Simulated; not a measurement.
Changing the temperature T: Ellingham lines: oxide stability, oxygen pressures, gas ratios and reactions at interfaces. Computed by a small Python program. Command: `OMP_NUM_THREADS=1 python calculate.py 3012608 3012609 out.jsonl elling sweep`. One thread of a shared host (Intel(R) Xeon(R) Processor @ 2.30GHz), about 0.01 s of CPU time with the checks.

dG = dH - T dS with constant dH and dS, pure solids at unit activity unless said otherwise, pressures in bar. The gas reaction is 2 H2 + O2 -> 2 H2O. Melting, changes of phase, lower oxides and carbides, which would bend or add lines, are left out.

Inputs (values chosen for the exercise, modelled on Ta2O5 (oxide 1) and Cr2O3 (oxide 2)):
```
quantity                                       value       unit
dH of oxide 1                                 -810.4  kJ/mol O2
dS of oxide 1                                   -170  J/(mol K)
dH of oxide 2                                 -745.5  kJ/mol O2
dS of oxide 2                                   -171  J/(mol K)
dH of the gas reaction                          -492  kJ/mol O2
dS of the gas reaction                          -110  J/(mol K)
metal atoms per O2 in oxide 1, n                 0.8          -
activity of metal 1 in an alloy              0.00046          -
gas ratio supplied, reducing over oxidising      130          -
dH of 2 C + O2 -> 2 CO                          -223  kJ/mol O2
dS of 2 C + O2 -> 2 CO                           175  J/(mol K)
```

Reactions per mole of O2: 4/5 Ta + O2 -> oxide 1; 4/3 Cr + O2 -> oxide 2. Gas buffer: H2/H2O.

Constants: R = 8.314462618 J/(mol K).

Method:
- dG = dH - T dS; metal and oxide coexist at log10 p(O2) = dG/(R T ln 10).
- Metal 2 + oxide 1 -> metal 1 + oxide 2 has dG_x = dG_2 - dG_1 per mole of O2 moved. With metal 1 dissolved at activity a the reaction gains n R T ln a; it is at equilibrium for log10 a* = -dG_x/(n R T ln 10). The lines cross at T_x = (dH_2 - dH_1)/(dS_2 - dS_1).
- log10 p(O2) of the gas = dG_gas/(R T ln 10) - 2 log10(ratio); an oxide is in equilibrium with the ratio log10 r* = (dG_gas - dG_oxide)/(2 R T ln 10).
- With r* the gas ratio in equilibrium with oxide 1 (a higher ratio reduces it), r* = ratio at T_r = (dH_gas - dH_1)/(dS_gas - dS_1 + 2 R ln ratio), given only if between 300 and 2500 K. Carbon reduces oxide 1 at 1 bar of CO above T_C = (dH_C - dH_1)/(dS_C - dS_1); log10 p(CO) at T = (dG_1 - dG_C)/(2 R T ln 10).

One run for each value; columns: (1) temperature T (K); (2) log10 p(O2) of oxide 1; (3) log10 p(O2) of oxide 2; (4) log10 p(O2) of the gas; (5) log10 r* of oxide 1; (6) log10 a*; (7) log10 p(CO):
```
(1)       (2)      (3)      (4)     (5)      (6)      (7)
500   -75.781  -68.948  -49.880  15.064  -8.5402  -21.672
638   -57.468  -52.103  -38.763  11.467  -6.7071  -15.035
775   -45.740  -41.313  -31.642   9.163  -5.5330  -10.785
912   -37.535  -33.766  -26.661   7.551  -4.7116   -7.811
1050  -31.435  -28.154  -22.957   6.353  -4.1010   -5.600
1190  -26.692  -23.791  -20.078   5.421  -3.6262   -3.881
1320  -23.189  -20.568  -17.951   4.733  -3.2755   -2.612
1460  -20.114  -17.739  -16.084   4.129  -2.9677   -1.497
1600  -17.577  -15.406  -14.544   3.630  -2.7137   -0.578
```

Describe and explain the trends.

Over the rows, log10 p(O2) of oxide 1 rises from -75.8 to -17.6; log10 p(O2) of oxide 2 rises from -68.9 to -15.4; log10 p(O2) of the gas rises from -49.9 to -14.5. Against 1/T, log10 p(O2) of oxide 1 is a straight line of slope dH/(R ln 10) = -42330 K.

Extremes, crossings and ranges named in words are read from the listed rows.
